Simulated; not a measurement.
Inside a calculation. Model: p-channel MOS with a buried SiGe layer: buried and surface channels.

A small program, `OMP_NUM_THREADS=1 python calculate.py 2042077 2042078 out.jsonl`; Intel Xeon 2.30GHz, shared host, one thread, about 0.03 s. Printed values are rounded.

Gate, insulator, undoped silicon cap (tc), undoped SiGe layer (tw), n-type body with full ionisation. One permittivity for all semiconductor layers. u is the upward band bending at the top of the SiGe layer, where the buried holes p2 sit as a sheet; the surface holes p1 sit at the insulator. Each sheet is one two-dimensional band: p = D Vt ln(1 + exp(eta)), D = m m0 q/(pi hbar^2). E0 = Eg - Vt ln(Nc/Nd) is the height of the Fermi level above the valence edge in the neutral body. Cox = eps0 eox/tox.

Inputs (values chosen for the exercise); band and dielectric values close to those of silicon: temperature T = 350 K; band gap Eg = 1.11 eV; relative permittivity eps_r = 11.5; conduction-band density of states at T Nc = 3.52e19 cm^-3; relative permittivity of the gate insulator (close to silicon dioxide) eox = 3.9; insulator thickness tox = 5.9 nm; donor density of the body below the channel Nd = 2.7e17 cm^-3; flat-band voltage Vfb = 0.15 V; germanium fraction of the buried layer x = 0.41; valence-band offset per unit of x kv = 0.81 eV; silicon cap thickness tc = 5 nm; thickness of the SiGe layer tw = 3.8 nm; density-of-states mass of holes at the surface m1 = 0.46 m0; density-of-states mass of holes in the SiGe m2 = 0.3 m0; hole mobility at the surface u1 = 73 cm^2/(V s); hole mobility in the SiGe u2 = 150 cm^2/(V s); quantisation energy, taken equal in both channels Eq = 0.04 eV; gate voltage Vg = -1.5 V.

Constants: q = 1.602176634e-19 C, kB = 1.380649e-23 J/K, hbar = 1.054571817e-34 J s, m0 = 9.1093837015e-31 kg, Vt = kB T/q, eps0 = 8.8541878128e-14 F/cm where lengths are in cm. Results are converted to the units shown.

Range of the model: Fixed quantisation energies and sheet charges are rough: real levels rise with the field, and thin caps let the two channels merge.

## Starting value

u = 0.63 V.

u at the start = 0.63 V

## Iteration 1: new u

Depletion below the SiGe: u - Vt = q Nd W^2/(2 eps0 eps_r) + q Nd W tw/(eps0 eps_r); N_dep = Nd W; eta2 = (u + kv x - Eq - E0)/Vt; us = u + q (N_dep + p2) tc/(eps0 eps_r); eta1 = (us - Eq - E0)/Vt; Vg = Vfb - us - q (N_dep + p1 + p2)/Cox. Newton step u(new) = u - (Vg(u) - Vg)/s, s = dVg/du by central differences over 1e-6 V.

W = 49.47534 nm
N_dep = 1.335834e12 cm^-2
p2 = 8.638242e11 cm^-2
us = 0.8030570 V
p1 = 7.624815e9 cm^-2
Vg(u) = -1.257294 V
s = -10.65864
u after iteration 1 = 0.6527708 V

## Iteration 2: new u

As before.

W = 50.47208 nm
N_dep = 1.362746e12 cm^-2
p2 = 1.647424e12 cm^-2
us = 0.8895944 V
p1 = 1.329256e11 cm^-2
Vg(u) = -1.600007 V
s = -22.47311
u after iteration 2 = 0.6483208 V

## Course of the iteration

Stop when the step is below 1e-10 V, or after 40 iterations.

Course of the iteration:
```
iteration  u before the step (V)   step (V)
1                           0.63     0.0228
2                      0.6527708   -4.45e-3
3                      0.6483208   -5.61e-4
4                      0.6477593   -6.38e-6
5                      0.6477529  -7.94e-10
6                      0.6477529    < 1e-14
```

Converged in 6 iterations.

## Hole sheets and mean mobility

converged u = 0.6477529 V

Depletion below the SiGe: u - Vt = q Nd W^2/(2 eps0 eps_r) + q Nd W tw/(eps0 eps_r); N_dep = Nd W; eta2 = (u + kv x - Eq - E0)/Vt; us = u + q (N_dep + p2) tc/(eps0 eps_r); eta1 = (us - Eq - E0)/Vt; Vg = Vfb - us - q (N_dep + p1 + p2)/Cox. Share p2/(p1 + p2); mean mobility (u1 p1 + u2 p2)/(p1 + p2); field in the cap q (N_dep + p2)/(eps0 eps_r).

p2 = 1.437007e12 cm^-2
p1 = 6.440004e10 cm^-2
share in the SiGe = 95.71069 %
mean mobility = 146.6972 cm^2/(V s)
field in the cap = 0.4396118 MV/cm
drop across the cap = 0.2198059 V

The drop across the cap is 0.662 of the offset kv x = 0.332 eV, so the surface is the shallower well for holes.
